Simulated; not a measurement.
Hueckel theory of the pi electrons, for the molecule c1ccc[cH+]cc1 (SMILES; centres numbered as the heavy atoms are written), step by step. Computed by a small Python program that keeps every step. Settings: charge = 1. Command: `OMP_NUM_THREADS=1 python calculate.py 31819 31820 out.jsonl` (the two numbers bound the seeds that draw the settings). One thread of a shared host (Intel(R) Xeon(R) Processor @ 2.60GHz), about 0.01 s of CPU time with the checks.

## The Hueckel matrix

Centres:
```
centre  z_r, pi electrons of the neutral centre       h
1C                                            1  0.0000
2C                                            1  0.0000
3C                                            1  0.0000
4C                                            1  0.0000
5C                                            1  0.0000
6C                                            1  0.0000
7C                                            1  0.0000
```

Bonds:
```
i  j  k
1  2  1
2  3  1
3  4  1
4  5  1
5  6  1
6  7  1
7  1  1
```

H_rr = alpha + h_r beta, H_rs = k_rs beta for bonded centres.

Hueckel matrix in units of beta (H = alpha + beta A):
```
        1C      2C      3C      4C      5C      6C      7C
1C  0.0000  1.0000  0.0000  0.0000  0.0000  0.0000  1.0000
2C  1.0000  0.0000  1.0000  0.0000  0.0000  0.0000  0.0000
3C  0.0000  1.0000  0.0000  1.0000  0.0000  0.0000  0.0000
4C  0.0000  0.0000  1.0000  0.0000  1.0000  0.0000  0.0000
5C  0.0000  0.0000  0.0000  1.0000  0.0000  1.0000  0.0000
6C  0.0000  0.0000  0.0000  0.0000  1.0000  0.0000  1.0000
7C  1.0000  0.0000  0.0000  0.0000  0.0000  1.0000  0.0000
```

## Orbitals

pi electrons, sum of z_r less the charge = 6

Diagonalise; E = alpha + x beta with beta < 0, so the largest x are filled first; degenerate levels share their electrons. P = sum n_i c_ri c_si; each orbital has its largest coefficient positive (the first on a tie).

x values: 2.0000  1.2470  1.2470  -0.4450  -0.4450  -1.8019  -1.8019

occupations: 2.0000  2.0000  2.0000  0.0000  0.0000  0.0000  0.0000

coefficients:
```
       MO1      MO2      MO3      MO4      MO5      MO6      MO7
1C  0.3780  -0.0101   0.5344   0.5290  -0.0768   0.0000   0.5345
2C  0.3780  -0.4241   0.3253  -0.0429   0.5328   0.2319  -0.4816
3C  0.3780  -0.5188  -0.1288  -0.5099  -0.1604  -0.4179   0.3333
4C  0.3780  -0.2228  -0.4859   0.2698  -0.4614   0.5211  -0.1189
5C  0.3780   0.2410  -0.4771   0.3898   0.3657  -0.5211  -0.1189
6C  0.3780   0.5233  -0.1091  -0.4433   0.2987   0.4179   0.3333
7C  0.3780   0.4115   0.3411  -0.1925  -0.4986  -0.2319  -0.4816
```

charge and bond-order matrix P:
```
         1C       2C       3C       4C       5C       6C       7C
1C   0.8571   0.6420   0.1586  -0.2291  -0.2291   0.1586   0.6420
2C   0.6420   0.8571   0.6420   0.1586  -0.2291  -0.2291   0.1586
3C   0.1586   0.6420   0.8571   0.6420   0.1586  -0.2291  -0.2291
4C  -0.2291   0.1586   0.6420   0.8571   0.6420   0.1586  -0.2291
5C  -0.2291  -0.2291   0.1586   0.6420   0.8571   0.6420   0.1586
6C   0.1586  -0.2291  -0.2291   0.1586   0.6420   0.8571   0.6420
7C   0.6420   0.1586  -0.2291  -0.2291   0.1586   0.6420   0.8571
```

Within a degenerate level the vectors are fixed only up to a rotation; this is one choice.

## Energy, charges, bond orders

E = sum n x; q_r = z_r - P_rr; bond order p = P_rs; free valence = sqrt(3) - sum of p over the bonds of the atom.

pi energy = 6 alpha + this times beta = 8.9879

pi charges: 1C 0.1429, 2C 0.1429, 3C 0.1429, 4C 0.1429, 5C 0.1429, 6C 0.1429, 7C 0.1429

Bond orders and lengths from R = 1.517 - 0.180 p (angstrom, C-C alone):
```
bond       p       R
1-2   0.6420  1.4014
2-3   0.6420  1.4014
3-4   0.6420  1.4014
4-5   0.6420  1.4014
5-6   0.6420  1.4014
6-7   0.6420  1.4014
7-1   0.6420  1.4014
```

free valence of the carbons: 1C 0.4481, 2C 0.4481, 3C 0.4481, 4C 0.4481, 5C 0.4481, 6C 0.4481, 7C 0.4481

gap between the highest filled and the next level = 1.6920 |beta|
